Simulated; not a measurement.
# Changing the precipitate density N

Model: diffusion-limited precipitation (Ham) of oxygen in silicon, with curvature and internal gettering. Computed by a small Python program. Command: `OMP_NUM_THREADS=1 python calculate.py 3027401 3027402 out.jsonl oxyprecip sweep`. One thread of a shared host (Intel(R) Xeon(R) Processor @ 2.30GHz), about 0.03 s of CPU time with the checks.

N equal spheres grow from a supersaturated solution; each draws the steady flux of an isolated sphere, and the matrix concentration C falls as they grow.

Inputs (values chosen for the exercise, modelled on interstitial oxygen and iron in Czochralski silicon): oxygen concentration C0 = 7.8e+17 1/cm^3; solubility prefactor = 7.4e+22 1/cm^3; solubility energy = 1.53 eV; diffusion prefactor = 0.14 cm^2/s; diffusion energy = 2.55 eV; oxygen density in the precipitate C_p = 4.6e+22 1/cm^3; interface energy gamma = 0.51 J/m^2; starting radius r0 = 3 nm; temperature T = 1050 C; time t = 7 h; metal diffusion prefactor = 0.0012 cm^2/s; metal diffusion energy = 0.683 eV; gettering temperature T_g = 700 C.

Constants: k_B = 8.617333262e-05 eV/K; k_B = 1.380649e-23 J/K.

Method:
- C* and D are prefactor x exp(-energy/(k_B T)); S = C0/C*; capillary length l = 2 gamma/(C_p k_B T); critical radius r_c = l/ln S (strain ignored).
- Temperatures in kelvin are T(C) + 273.15.
- Final radius without curvature: r_f = (r0^3 + 3 (C0 - C*)/(4 pi N C_p))^(1/3); time constant tau = 1/(4 pi N D r_f). Early law: r^2 = r0^2 + 2 D t (C0 - C*)/C_p.
- dr/dt = D (C - C* exp(l/r))/(C_p r), C = C0 - (4 pi/3) N C_p (r^3 - r0^3), integrated adaptively (tolerance 1e-10); oxygen precipitated = C0 - C, its share of the excess = (C0 - C)/(C0 - C*).
- The precipitates act as perfect sinks: tau_g = 1/(4 pi N r D_m) with r after the time t, D_m = prefactor x exp(-energy/(k_B T_g)); mean spacing N^(-1/3).

One run for each value; columns: (1) precipitate density N (1/cm^3); (2) radius r (nm); (3) oxygen precipitated (1/cm^3); (4) time constant tau (h); (5) gettering time tau_g (s):
```
(1)          (2)         (3)         (4)         (5)
1.00e+07  44.524  1.7002e+14  1.1589e+03  5.1305e+03
6.00e+07  44.513  1.0193e+15  3.5098e+02  8.5530e+02
3.00e+08  44.458  5.0779e+15  1.2003e+02  1.7127e+02
2.00e+09  44.077  3.2991e+16  3.3887e+01  2.5912e+01
1.00e+10  42.401  1.4683e+17  1.1589e+01  5.3874e+00
6.00e+10  34.934  4.9259e+17  3.5093e+00  1.0898e+00
3.00e+11  22.532  6.5972e+17  1.1994e+00  3.3793e-01
2.00e+12  12.016  6.5826e+17  3.3713e-01  9.5048e-02
1.00e+13   7.141  6.4956e+17  1.1304e-01  3.1989e-02
```

Over the rows, radius r (nm) falls from 44.5 to 7.14 (exponent d ln y / d ln x -1.4e-4 between the first rows and -0.32 between the last); oxygen precipitated (1/cm^3) goes from 1.70e14 through a maximum among these rows, 6.60e17 at 3.00e11, to 6.50e17; time constant tau (h) falls from 1160 to 0.113 (exponent d ln y / d ln x about -0.67 throughout). At the low end the exponent of radius r is 0.00, close to 0: particles grow independently. At the high end the exponent of radius r is -0.32, close to -0.33: a fixed supply is shared. At the low end the exponent of oxygen precipitated is 1.00, close to 1: particles grow independently. At the high end the exponent of oxygen precipitated is -0.01, close to 0: the supply is exhausted. The exponent of time constant tau stays between -0.68 and -0.67, near -0.67: tau goes as 1/(N r_f), with r_f as N^(-1/3). At the low end the exponent of gettering time tau_g is -1.00, close to -1: more sinks of the same size. At the high end the exponent of gettering time tau_g is -0.68, close to -0.67: more but smaller sinks. With many small particles the curvature term C* exp(l/r) leaves more oxygen in solution.

Caution (all rows): one size class, no nucleation, no strain and no self-interstitials: real distributions coarsen, and the sinks work only while the metal is supersaturated.

Extremes, crossings and ranges named in words are read from the listed rows.
